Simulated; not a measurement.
# Image-sensor pixel with a pinned photodiode, signal and noise: what changes with what

A buried n layer between a heavily doped p+ surface layer and a p layer is emptied into a floating diffusion, read through a source follower with correlated double sampling (reset noise cancelled). One-dimensional abrupt junctions; no blooming, lag or crosstalk.

Parameters, values chosen for the exercise; material values close to those of silicon: temperature T = 313 K; band gap Eg = 1.13 eV; relative permittivity of the semiconductor eps_r = 11.8; conduction-band density of states at T Nc = 2.96e19 cm^-3; valence-band density of states at T Nv = 2.88e19 cm^-3; photodiode area A = 6.2 um^2; doping of the buried n layer Nn = 1.2e17 cm^-3; thickness of that layer a = 160 nm; doping of the p layer below Np = 1.7e16 cm^-3; built-in voltage Vb = 0.8 V; floating-diffusion capacitance Cf = 0.98 fF; usable swing of the floating diffusion dV = 0.7 V; source-follower gain As = 0.89; read noise at the output vn = 150 uV; absorption coefficient (light near 500 nm) al = 1.07 1/um; optical loss before the silicon Rf = 0.12; dead layer x1 = 0.08 um; depth of collection x2 = 4 um; generation lifetime tg = 0.0045 s; depleted depth Wd = 1.1 um; diffusion dark flux per ni^2 Jd = 2.9e6 x 1e-20 cm^4/s; gain non-uniformity pr = 1.4 %; exposure ti = 100 ms; photons on the photodiode per exposure Ph = 900.

Constants: q = 1.602176634e-19 C, kB = 1.380649e-23 J/K, Vt = kB T/q, eps0 = 8.8541878128e-14 F/cm where lengths are in cm. Results are converted to the units shown.

Each table varies one quantity; the others keep the values above.

## Signal-to-noise ratio against light level

conversion gain CG = q As/Cf; read noise in electrons vn/CG. QE = (1 - Rf)[exp(-al x1) - exp(-al x2)]. ni = sqrt(Nc Nv) exp(-Eg/(2 Vt)), Eg in volts; dark rates ni Wd A/tg (generation) and Jd ni^2 A (diffusion). Signal S = QE Ph; variance = S + dark rate x ti + (vn/CG)^2 + (pr S)^2; SNR = 20 log10(S/noise). The slope is d ln(S/noise)/d ln S.

Signal-to-noise ratio against light level:

| Ph | S (electrons) | noise (electrons) | SNR (dB) | slope |
|---|---|---|---|---|
| 1.3 | 1.034 | 2.394 | -7.290 | 0.9097 |
| 3.6 | 2.864 | 2.750 | 0.3534 | 0.8104 |
| 10 | 7.956 | 3.559 | 6.988 | 0.6849 |
| 28 | 22.28 | 5.203 | 12.63 | 0.5850 |
| 80 | 63.65 | 8.315 | 17.68 | 0.5282 |
| 230 | 183.0 | 13.94 | 22.37 | 0.4952 |
| 640 | 509.2 | 23.76 | 26.62 | 0.4592 |
| 1800 | 1432 | 42.88 | 30.47 | 0.3920 |
| 5100 | 4058 | 85.38 | 33.54 | 0.2790 |

The SNR rises from -7.29 to 33.5 dB, and the slope falls from 0.910 to 0.279: 1 where read and dark noise rule, 1/2 for photon shot noise, 0 at the ceiling 1/pr = 37.1 dB. Shot noise equals the noise floor at S = 4.70 electrons and the non-uniformity at S = 5100.

## Effect of the floating-diffusion capacitance

With k = 1 + Nn/Np, the two depletion regions meet at depth x = a sqrt(k)/(1 + sqrt(k)) from the p+ side; pinning voltage Vp = q Nn x^2/(2 eps0 eps_r) - Vb. Electrons in the diode at zero bias: Nn A [a - x0 (1 + 1/sqrt(k))], x0 = sqrt(2 eps0 eps_r Vb/(q Nn)). Floating-diffusion limit Cf dV/q; full well FW is the smaller of the two; conversion gain CG = q As/Cf; read noise in electrons vn/CG. Signal S = QE Ph; variance = S + dark rate x ti + (vn/CG)^2 + (pr S)^2; SNR = 20 log10(S/noise); dynamic range 20 log10(FW/noise at S = 0).

The same in every row: Vp (V) = 0.4881; QE = 0.7956; dark rate (electrons/s) = 36.34.

Effect of the floating-diffusion capacitance:

| Cf (fF) | FW (electrons) | read noise (electrons) | SNR (dB) | dynamic range (dB) |
|---|---|---|---|---|
| 0.25 | 1092 | 0.2630 | 27.96 | 55.08 |
| 0.41 | 1791 | 0.4313 | 27.96 | 59.24 |
| 0.67 | 2927 | 0.7048 | 27.96 | 63.17 |
| 1.1 | 4806 | 1.157 | 27.95 | 66.67 |
| 1.8 | 7864 | 1.893 | 27.94 | 69.33 |
| 3 | 1.311e4 | 3.156 | 27.91 | 71.02 |
| 4.9 | 2.141e4 | 5.155 | 27.82 | 71.81 |
| 8 | 2.523e4 | 8.416 | 27.60 | 69.32 |

What does the table show?

As Cf goes from 0.25 to 8 fF, the SNR falls from 28.0 to 27.6 dB and the dynamic range goes from 55.1 through a maximum of 71.8 (at Cf = 4.9 fF among the rows listed) to 69.3 dB. FW rises from 1090 to 25200 electrons and the read noise rises from 0.263 to 8.42 electrons. While the floating diffusion limits FW both scale with Cf, so the dynamic range changes only through the dark shot noise, 1.9 electrons, which weighs less as the read noise grows; the diode takes over at Cf = 5.77 fF, beyond which only the noise grows.

Computed by a small program: `OMP_NUM_THREADS=1 python calculate.py 2630117 2630118 out.jsonl`, one thread of a shared Intel Xeon 2.30GHz, about 0.01 s for the whole run.
